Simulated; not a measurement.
# Interface traps by the conductance method, a continuum of levels, step by step

Numbers from a small program (`OMP_NUM_THREADS=1 python calculate.py 2030160 2030161 out.jsonl`; about 0.02 s on one thread of a shared Intel Xeon 2.30GHz). Printed values are rounded.

MOS capacitor on an n-type substrate; psi is the band bending, negative in depletion; only majority carriers are counted. The traps exchange electrons with the conduction band; their admittance lies in parallel with Cd, and that pair in series with Cox and Rs. w = 2 pi f.

Inputs (values chosen for the exercise); band and dielectric values close to those of gallium arsenide:
```
symbol    value         unit                              meaning
T           350            K                          temperature
eps_r      13.1                             relative permittivity
Nd       5.6e16        cm^-3                        donor density
EOT         1.9           nm           equivalent oxide thickness
ps        -0.24            V                     band bending psi
sn      1.3e-17         cm^2  capture cross-section for electrons
vth       4.8e7         cm/s                     thermal velocity
Dit        7e10  cm^-2 eV^-1               interface trap density
Rs       0.0045     ohm cm^2         series resistance times area
f           780           Hz                     signal frequency
```

Constants: q = 1.602176634e-19 C, kB = 1.380649e-23 J/K, Vt = kB T/q, eps0 = 8.8541878128e-14 F/cm where lengths are in cm. Results are converted to the units shown.

## Capacitances and time constant

Cox = 3.9 eps0/EOT, LD = sqrt(eps0 eps_r Vt/(q Nd)), u = psi/Vt, Cd = (eps0 eps_r/(sqrt(2) LD)) |exp(u) - 1|/sqrt(exp(u) - u - 1); ns = Nd exp(u); tau = 1/(sn vth ns), Cit = q Dit (Dit per eV).

Cox = 1817.44 nF/cm^2
Cd = 157.412 nF/cm^2
ns = 1.96038e13 cm^-3
tau = 8.17477e-5 s
Cit = 11.2152 nF/cm^2

## Parallel conductance and capacitance

With x = w tau: Gp/w = Cit ln(1 + x^2)/(2 x), Cp = Cd + Cit arctan(x)/x.

x = 0.400636
Gp/w = 2.08355 nF/cm^2
Cp = 168.079 nF/cm^2

The peak of Gp/w lies at x = 1.98 with the height 0.402 Cit; this frequency gives 0.186 Cit.

## What the bridge reads

Z = Rs + 1/(i w Cox) + 1/(Gp + i w Cp); the bridge reads 1/Z = Gm + i w Cm.

Cm = 153.853 nF/cm^2
Gm/w = 1.74624 nF/cm^2

## Extraction from the readings

Ignoring Rs: Gp/w = w Cox^2 Gm/[Gm^2 + w^2 (Cox - Cm)^2].

extracted Gp/w = 2.08417 nF/cm^2

The uncorrected series resistance makes this 0.030 % above the true Gp/w.
